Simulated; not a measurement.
Changing the donor density N_D: heavy doping: band filling, gap narrowing, band tails and the effective intrinsic density. Computed by a small Python program. Command: `OMP_NUM_THREADS=1 python calculate.py 3001895 3001896 out.jsonl gapnarrow sweep`. One thread of a shared host (Intel(R) Xeon(R) Processor @ 2.30GHz), about 0.06 s of CPU time with the checks.

An n-type crystal above its Mott density, with all dopants ionised: n = N_D - N_A, ionised centres N_I = N_D + N_A. Valleys are taken as spherical with mass m_e.

Inputs (values chosen for the exercise, modelled on ZnO):
```
quantity,value,unit
gap E_g,3.37,eV
electron mass m_e,0.275,m_0
valleys M_c,1,-
hole mass m_h,0.801,m_0
dielectric constant eps,8.39,-
compensation ratio N_A/N_D,0.1,-
temperature T,300,K
```

Conduction band: parabolic.

Constants: a_0 = 0.529177210903 angstrom; Ry = 13.605693123 eV; k_B = 8.617333262e-05 eV/K; hbar^2/(2 m_0) = 3.80998212 eV angstrom^2; e = 1.602176634e-19 C; eps_0 = 8.8541878128e-12 F/m; e^2/(4 pi eps_0) = 14.39964548 eV angstrom.

Method:
- n = N_D (1 - ratio); Ry* = Ry m_e/eps^2, a* = a_0 eps/m_e; r_s = (3/(4 pi n))^(1/3)/a*; k_F = (3 pi^2 n/M_c)^(1/3); Mott density (0.26/a*)^3.
- n = M_c (1/(2 pi^2)) (m_e/(hbar^2/2m_0))^(3/2) int sqrt(E) f dE, f = 1/(1 + exp((E - E_F)/k_B T)); trapezoid rule in t = sqrt(E/k_B T), step 0.02 up to 12; E_F by bisection from the band edge.
- At T = 0, E_F = (hbar^2/2m_0) k_F^2/m_e; dn/dE_F uses f (1 - f)/k_B T in place of f.
- Screening: q^2 = (e/(eps eps_0)) dn/dE_F. Exchange lowers the conduction band by (1/pi) k_F e^2/(4 pi eps_0 eps) (T = 0 Hartree-Fock at k_F, taken as a rigid shift). Screening raises the valence band by (q/2) e^2/(4 pi eps_0 eps) (static Coulomb hole). The narrowing is the sum; electron correlation and carrier-ion shifts are left out. Root-mean-square potential of randomly placed ions: V_rms = (e^2/(4 pi eps_0 eps)) sqrt(2 pi N_I/q).
- Absorption edge of a direct gap, from the valence band at k_F (T = 0 value) to the Fermi level: E_g - narrowing + E_F + (hbar^2/2m_0) k_F^2/m_h, k_F = (3 pi^2 n)^(1/3); the shift is the edge less E_g. n p/n_i^2 = exp(narrowing/k_B T) x (n/N) exp(-E_F/k_B T), N being the limit of n exp(-E_F/k_B T) far below the edge (taken at E_F = -12 k_B T); apparent narrowing = k_B T ln(n p/n_i^2).

One run for each value:
```
donor density N_D (cm^-3),E_F above the band edge (meV),gap narrowing (meV),screening length 1/q (angstrom),apparent narrowing (meV),V_rms (meV)
1.30e+19,58.7,97.5,14.50,69.2,62.0
2.20e+19,90.7,112.9,12.78,66.2,75.7
3.70e+19,133.0,129.1,11.48,53.5,93.0
6.20e+19,190.7,146.8,10.44,26.8,114.8
1.00e+20,264.2,165.1,9.60,-16.0,139.8
1.70e+20,377.9,188.2,8.77,-92.8,174.2
2.90e+20,540.5,215.1,8.02,-214.9,217.5
4.80e+20,757.0,244.3,7.37,-389.1,268.3
```

Over the rows, E_F above the band edge (meV) rises from 58.7 to 757 (exponent d ln y / d ln x 0.83 between the first rows and 0.67 between the last); gap narrowing (meV) rises from 97.5 to 244 (exponent d ln y / d ln x 0.28 between the first rows and 0.25 between the last); screening length 1/q (angstrom) falls from 14.5 to 7.37 (exponent d ln y / d ln x -0.24 between the first rows and -0.17 between the last). At the high end the exponent of E_F above the band edge is 0.67, close to 0.67: the exponent of a degenerate parabolic band. At the high end the exponent of screening length 1/q is -0.17, close to -0.17: the exponent of Thomas-Fermi screening in a parabolic band. The apparent narrowing turns negative where band filling lowers n p by more than the narrowing raises it. Left out: 8.00e18 (E_F is less than 2 k_B T above the edge).

Caution (rows 1.30e19): V_rms exceeds both E_F and k_B T, so band tails reshape the edge. Caution (rows 1.30e19, 2.20e19): r_s is above 1.2, where these high-density terms are rough. Caution (rows 6.20e19, 1.00e20, 1.70e20, 2.90e20, 4.80e20): the screening length is well below a*, where static Thomas-Fermi screening overstates the Coulomb hole. Caution (rows 1.70e20, 2.90e20, 4.80e20): E_F exceeds a tenth of the gap, so the parabolic band overstates it, by tens of per cent once E_F nears E_g; higher valleys may fill as well.
